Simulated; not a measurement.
Inside a calculation. Model: MOS capacitor with interface traps: C-V stretch-out, conductance peak and subthreshold swing. Computed by a small Python program that keeps every step. Command: `OMP_NUM_THREADS=1 python calculate.py 3020193 3020194 out.jsonl mostraps walk`. One thread of a shared host (Intel(R) Xeon(R) Processor @ 2.30GHz), about 0.01 s of CPU time with the checks. Intermediate numbers are printed to about 5 digits and carried at full precision; extremes and crossings named in words are read from the listed rows.

Energies at the interface are counted from the valence band. psi > 0 means bending towards depletion, so the surface potential is -psi. Boltzmann statistics, full ionisation, no quantum confinement. Traps are neutral when filled up to E_n, with a sharp (zero-temperature) occupation.

Inputs (values chosen for the exercise, modelled on beta-Ga2O3, with an insulator like Si3N4):
```
quantity                               value         unit
gap E_g                                 4.85           eV
electron mass m_e                      0.279          m_0
valleys M_c                                1            -
hole mass m_h                           3.11          m_0
dielectric constant eps_s               10.2            -
doping N                             5.7e+15        cm^-3
insulator constant eps_ox               7.06            -
insulator thickness t_ox                  28           nm
work-function difference phi_ms        -0.81            V
fixed charge N_f                    -2.3e+11        cm^-2
trap density D_0                     3.6e+11  cm^-2 eV^-1
neutrality level E_n                    2.02           eV
capture cross-section sigma            7e-15         cm^2
band bending towards depletion psi      0.32            V
temperature T                            300            K
peak density D_1                     6.8e+12  cm^-2 eV^-1
peak width w                           0.097           eV
peak position E_p                        3.6           eV
```

Substrate: n-type. Trap spectrum: flat plus a Gaussian peak.

Constants: m_0 = 9.1093837015e-31 kg; k_B = 1.380649e-23 J/K; h = 6.62607015e-34 J s; k_B = 8.617333262e-05 eV/K; eps_0 = 8.8541878128e-12 F/m; e = 1.602176634e-19 C.

## Substrate and insulator

N_c = 2 M_c (2 pi m_e k_B T/h^2)^(3/2) and N_v = 2 (2 pi m_h k_B T/h^2)^(3/2), masses in units of m_0. n_i = sqrt(N_c N_v) exp(-E_g/2 k_B T); E_F = E_g - k_B T ln(N_c/N); phi_B = (k_B T/e) ln(N/n_i); L_D = sqrt(eps_s eps_0 k_B T/(e^2 N)); C_ox = eps_ox eps_0/t_ox.

k_B T = 0.025852 eV

n_i = 4.1223e-22 cm^-3

bulk E_F = 4.6826 eV

phi_B = 2.2109 V

Debye length L_D = 50.563 nm

C_ox = 0.22325 microF/cm^2

effective density of states of the majority band = 3.6981e+18 cm^-3

## Charges at the given band bending

With u = psi/k_B T and r = (n_i/N)^2: F = sqrt(exp(-u) + u - 1 + r (exp(u) - u - 1)); Q_s = +sign(u) sqrt(2) eps_s eps_0 (k_B T/e) F/L_D; C_s = (eps_s eps_0/(sqrt(2) L_D)) |1 - exp(-u) + r (exp(u) - 1)|/F; at high frequency, below strong inversion, the terms in r are dropped. D(E) = D_0 + D_1 exp(-(E - E_p)^2/2 w^2). E_F at the interface is E_s = E_F - psi; Q_it = -e int from E_n to E_s of D(E) dE; C_it = e D(E_s) (per volt); V_G = phi_ms - psi - (Q_s + Q_it + e N_f)/C_ox.

E_s = 4.3626 eV

Q_s = 0.022027 microC/cm^2

C_s = 0.037443 microF/cm^2

C_s at high frequency = 0.037443 microF/cm^2

D(E_s) = 3.60e+11 cm^-2 eV^-1

Q_it = -0.40002 microC/cm^2

C_it = 0.057678 microF/cm^2

gate voltage V_G = 0.72817 V

The traps hold negative charge because E_s lies above E_n. Caution: traps deeper than about 24 k_B T and minority carriers reach equilibrium slowly or not at all, so the charges here are limits for very slow sweeps.

## Capacitances, high-low extraction and swing

C_LF = [1/C_ox + 1/(C_s + C_it)]^-1; C_HF = [1/C_ox + 1/C_s(HF)]^-1; high-low estimate D = [(1/C_LF - 1/C_ox)^-1 - (1/C_HF - 1/C_ox)^-1]/e; stretch-out |dV_G/d psi| = 1 + (C_s + C_it)/C_ox; swing factor at this bending (the subthreshold swing when psi lies between phi_B and 2 phi_B) S = ln(10) (k_B T/e)(1 + (C_s(HF) + C_it)/C_ox).

C_LF = 0.066702 microF/cm^2

C_HF = 0.032065 microF/cm^2

high-low estimate of D = 3.60e+11 cm^-2 eV^-1

stretch-out = 1.4261

swing factor S = 84.889 mV/decade

The traps add 15.38 mV/decade to the swing, whose thermal limit is 59.5; psi is below phi_B, so S is not yet the subthreshold swing of a transistor.

## Conductance peak

v = sqrt(3 k_B T/m) with the majority mass; surface density n_s = N exp(-psi/k_B T); tau = 1/(sigma v n_s); for a continuum of levels G_p/omega = C_it ln(1 + omega^2 tau^2)/(2 omega tau), which peaks at omega tau = 1.98, the frequency 1.98/(2 pi tau); potential fluctuations are left out.

v = 2.2111e+07 cm/s

n_s = 2.3994e+10 cm^-3

trap time constant = 2.6926e-04 s

peak frequency = 1170.3 Hz

peak of G_p/omega = 0.023208 microF/cm^2

The peak lies inside the usual window of 100 Hz to 1 MHz.

## The C-V curve with and without traps

C/C_ox = 1/(1 + C_ox/(C_s + C_it)) at low frequency; without traps C_it = Q_it = 0; the high-frequency column uses C_s(HF) alone.

Along the curve:
```
psi (V)  E_s (eV)  V_G (V)  V_G, no traps (V)  C_LF/C_ox  C_LF/C_ox, no traps  C_HF/C_ox  D (cm^-2 eV^-1)
-0.0646    4.7472   1.3969            -0.4942    0.70625              0.68212    0.68212       3.6000e+11
0.0129     4.6697   1.2037            -0.6674    0.48469              0.40554    0.40554       3.6000e+11
0.2400     4.4426   0.8433            -0.9691    0.31267              0.16426    0.16426       3.6000e+11
0.4670     4.2156   0.5210            -1.2328    0.28331              0.12045    0.12045       3.6000e+11
0.6930     3.9896   0.2088            -1.4865    0.27074              0.10020    0.10020       3.6213e+11
0.9200     3.7626  -0.1558            -1.7370    0.60813              0.08775    0.08775       2.0284e+12
1.1500     3.5326  -1.3080            -1.9878    0.80686              0.07901    0.07901       5.7018e+12
1.3700     3.3126  -1.8901            -2.2259    0.28437              0.07275    0.07275       4.4439e+11
1.6000     3.0826  -2.1987            -2.4732    0.24860              0.06760    0.06760       3.6000e+11
```

The same range of bending takes 3.596 V with traps and 1.979 V without: a stretch-out of 81.7 %. The minimum of C_LF/C_ox among these rows rises from 0.068 to 0.249. Fixed charge shifts both curves rigidly by +0.165 V, while the shift from trap charge keeps one sign here and varies with the bending. Caution: with a gap of more than 50 k_B T deep traps and minority carriers reach equilibrium slowly or not at all, so this curve is a limit for very slow sweeps.

Checks made by the program: C_s against a finite difference of Q_s (relative difference 1e-10); C_it against a finite difference of Q_it (relative difference below 1e-10).
